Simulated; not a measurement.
Scattering of inversion-layer electrons by surface optical phonons of the gate insulator (remote phonon scattering): one step, computed by a small program. Command: `OMP_NUM_THREADS=1 python calculate.py 3110765 3110766 out.jsonl sophonon walk`. One thread of a shared host (Intel(R) Xeon(R) Processor @ 2.30GHz), about 0.02 s of CPU time with the checks.

One subband with the Fang-Howard envelope; insulator and channel are half-spaces, the gate is far away, and an interlayer only moves the polar surface away by t (its own modes and its permittivity contrast are left out).

Problem. Squared matrix elements. For a mode of strength g, without the occupation factor, Area x |M(q)|^2 = e^2 hbar w g/(2 eps_0 q) x (b/(b + q))^6 exp(-2 q t) / (1 + (q_s/q) H(q))^2, H = (1 + 9 x/8 + 3 x^2/8)/(1 + x)^3, x = q/b.

Inputs (values chosen for the exercise, modelled on HfO2 on silicon): interlayer thickness t = 1.4 nm; temperature T = 300 K.

Screening by the channel electrons: static.

b = 1.071429 1/nm

hbar omega_SO (meV): 1 16.93908, 2 51.16983

strengths g: 1 0.02467433, 2 0.00549893

q_s = 0.2700220 1/nm

Constants: e^2/(4 pi eps_0) = 14.39964548 eV angstrom.

Give: the table «Area x |M|^2 (meV^2 nm^2)» with the columns (b/(b + q))^6, exp(-2 q t), mode 1, mode 2, for q (1/nm) = 0.05, 0.10, 0.20, 0.30, 0.50, 0.80, 1.20.

Solution.

Area x |M|^2 (meV^2 nm^2):
```
q (1/nm),(b/(b + q))^6,exp(-2 q t),mode 1,mode 2
0.05,0.7606,0.8694,1.407e+03,9.475e+02
0.10,0.5854,0.7558,1.546e+03,1.041e+03
0.20,0.3581,0.5712,9.785e+02,6.587e+02
0.30,0.2274,0.4317,4.975e+02,3.349e+02
0.50,0.1005,0.2466,1.153e+02,7.759e+01
0.80,0.0352,0.1065,1.388e+01,9.347e+00
1.20,0.0110,0.0347,1.064e+00,7.163e-01
```
